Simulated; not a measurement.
Liquidus of a compound AB in a simple-solution melt, liquid-phase epitaxy and vapour pressures. Changing the growth time t. Computed by a small Python program. Command: `OMP_NUM_THREADS=1 python calculate.py 3002348 3002349 out.jsonl liq35 sweep`. One thread of a shared host (Intel(R) Xeon(R) Processor @ 2.30GHz), about 0.02 s of CPU time with the checks.

x is the atom fraction of B in the melt. The melt is a simple solution: R T ln gamma_B = W (1 - x)^2, R T ln gamma_A = W x^2, W = a + b T. The solid AB is stoichiometric.

Inputs (values chosen for the exercise, modelled on GaAs for the melt):

| quantity | value | unit |
|---|---|---|
| melting point T_F | 1511 | K |
| entropy of fusion S_F | 70.6 | J/(mol K) |
| interaction a | 20.7 | kJ/mol |
| interaction slope b | -36.4 | J/(mol K) |
| saturation temperature T | 1067 | K |
| step dT | 5.1 | K |
| cooling rate c | 0.34 | K/min |
| diffusivity in the melt D | 2.3e-05 | cm^2/s |
| molar volume of the melt V_L | 12 | cm^3/mol |
| lattice constant a0 | 5.653 | angstrom |
| melt depth w | 3.7 | mm |

Growth programme: ramp cooling.

Constants: R = 8.314462618 J/(mol K); N_A = 6.02214076e+23 1/mol; k_B = 8.617333262e-05 eV/K.

Method:
- Liquidus (Vieland): f(x) = R T ln[4 x (1 - x)] + 2 W (1/2 - x)^2 + S_F (T_F - T) = 0.
- Newton steps with f' = (1 - 2x)[R T/(x (1 - x)) - 2 W], from the dilute estimate x = (1/4) exp[-(S_F (T_F - T) + W/2)/(R T)]; stop below 1e-13; f under 1e-6 shown as 0.
- dx/dT = -(df/dT)/f', df/dT = R ln[4 x (1 - x)] + 2 b (1/2 - x)^2 - S_F, f' = (1 - 2x)[R T/(x (1 - x)) - 2 W]. Concentrations: C_L = x N_A/V_L in the melt, C_S = 4/a0^3 in the solid; m = dT/dC_L.
- Semi-infinite melt (Hsieh): step d = 2 dT sqrt(D t/pi)/(C_S m); ramp d = (4/3) c sqrt(D/pi) t^(3/2)/(C_S m); supercooling is their sum. A melt of depth w can give at most w (undercooling)/(C_S m).

One run for each value:

| growth time t (min) | thickness d (micrometre) | largest thickness from this melt (micrometre) | sqrt(D t)/w |
|---|---|---|---|
| 0.1 | 1.5177e-03 | 6.3546e-02 | 0.03175 |
| 0.22 | 4.9525e-03 | 1.3980e-01 | 0.04709 |
| 0.49 | 1.6462e-02 | 3.1137e-01 | 0.07028 |
| 1.1 | 5.5370e-02 | 6.9900e-01 | 0.10530 |
| 2.4 | 1.7845e-01 | 1.5251e+00 | 0.15554 |
| 5.4 | 6.0225e-01 | 3.4315e+00 | 0.23331 |
| 12 | 1.9951e+00 | 7.6255e+00 | 0.34780 |
| 27 | 6.7334e+00 | 1.7157e+01 | 0.52170 |
| 60 | 2.2306e+01 | 3.8127e+01 | 0.77770 |

Describe and explain the trends.

Over the rows, thickness d (micrometre) rises from 0.00152 to 22.3 (exponent d ln y / d ln x about 1.5 throughout); largest thickness from this melt (micrometre) rises from 0.0635 to 38.1 (exponent d ln y / d ln x about 1.0 throughout); sqrt(D t)/w rises from 0.0317 to 0.778 (exponent d ln y / d ln x about 0.50 throughout). The exponent of thickness d stays at 1.5: ramp cooling.

Caution (rows 27.0, 60.0): the diffusion length nears the melt depth, so the semi-infinite formula overstates the thickness. Caution (rows 60.0): over so large an undercooling the liquidus slope is not constant.

Extremes, crossings and ranges named in words are read from the listed rows.
